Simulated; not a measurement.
Gas equilibrium in the Si-H-Cl system over solid silicon: deposition, etching and selectivity. Changing the HCl per H2 in the feed y_h. Computed by a small Python program. Command: `OMP_NUM_THREADS=1 python calculate.py 3024303 3024304 out.jsonl sicl sweep`. One thread of a shared host (Intel(R) Xeon(R) Processor @ 2.30GHz), about 0.5 s of CPU time with the checks.

Ideal gas over pure silicon; species H2, HCl, SiCl4, SiHCl3, SiH2Cl2, SiCl2; Cl2 and SiH4 are negligible. Pressures in bar.

Inputs (values chosen for the exercise, modelled on the Si-H-Cl system):
```
quantity                       value  unit
temperature T                   1160     K
pressure p                      0.03   bar
source per H2 in the feed y_s   0.13     -
start: log10 p(HCl)/bar         -1.5     -
largest number of steps           60     -
```

Silicon source: SiHCl3.

dH of formation from Si, H2, Cl2 (kJ/mol): HCl -94.58, SiCl4 -657.7, SiHCl3 -498.2, SiH2Cl2 -323.6, SiCl2 -170.2

dS of formation (J/(mol K)): HCl 5.92, SiCl4 -126, SiHCl3 -102, SiH2Cl2 -89.8, SiCl2 35.4

Constants: R = 8.314462618 J/(mol K).

Method:
- Per H2: Cl = 3 y_s + y_h, H = 2 + 1 y_s + y_h, Si = y_s. Cl/H is conserved; Si/Cl is not.
- K_i = exp[-(dH_i - T dS_i)/(R T)]. Eliminating Cl2 with HCl, a species SiH_a Cl_c has p = K_i K_HCl^(-c) p(HCl)^c p(H2)^((a - c)/2) =: Q_i p(HCl)^c p(H2)^((a - c)/2).
- Two unknowns: for a trial p(HCl), p(H2) follows from the sum of pressures = p; the residual is r = log10[(sum c p)/(2 p(H2) + sum a p)] - log10(Cl/H), the sums running over all species with c chlorine and a hydrogen atoms, HCl included.
- Newton steps in log10 p(HCl) with a backward difference of 1e-6; where no p(H2) fits (a dash) the trial is lowered by 0.5 and later steps stay below it, by halving; the larger root for p(H2) is taken; stop at |r| < 1e-10.
- (Si/Cl) in equilibrium = sum of silicon species/(sum c p). Yield = 1 - (Si/Cl)eq/(Si/Cl)feed: positive for deposition, negative for etching. The feed is at the boundary when y_s/(Cl per H2) equals the equilibrium ratio.

One run for each value:
```
HCl per H2 in the feed y_h  equilibrium yield  Si/Cl in equilibrium  Si/Cl in the feed  share of chlorine as HCl
0.026                                 0.23431               0.23928            0.31250                   0.18990
0.035                                 0.21635               0.23970            0.30588                   0.18774
0.048                                 0.19041               0.24029            0.29680                   0.18475
0.065                                 0.15648               0.24101            0.28571                   0.18106
0.088                                 0.11056               0.24190            0.27197                   0.17643
0.120                                 0.04665               0.24301            0.25490                   0.17058
0.160                                -0.03327               0.24423            0.23636                   0.16410
0.220                                -0.15317               0.24576            0.21311                   0.15577
0.300                                -0.31309               0.24739            0.18841                   0.14664
```

Describe and explain the trends.

Over the rows, equilibrium yield falls from 0.234 to -0.313; Si/Cl in equilibrium rises from 0.239 to 0.247 (exponent d ln y / d ln x 0.0060 between the first rows and 0.021 between the last); Si/Cl in the feed falls from 0.312 to 0.188 (exponent d ln y / d ln x -0.072 between the first rows and -0.40 between the last). Added HCl lowers Si/Cl of the feed, which meets that of the equilibrium between y_h = 0.12 and 0.16, the boundary between growth and etching.
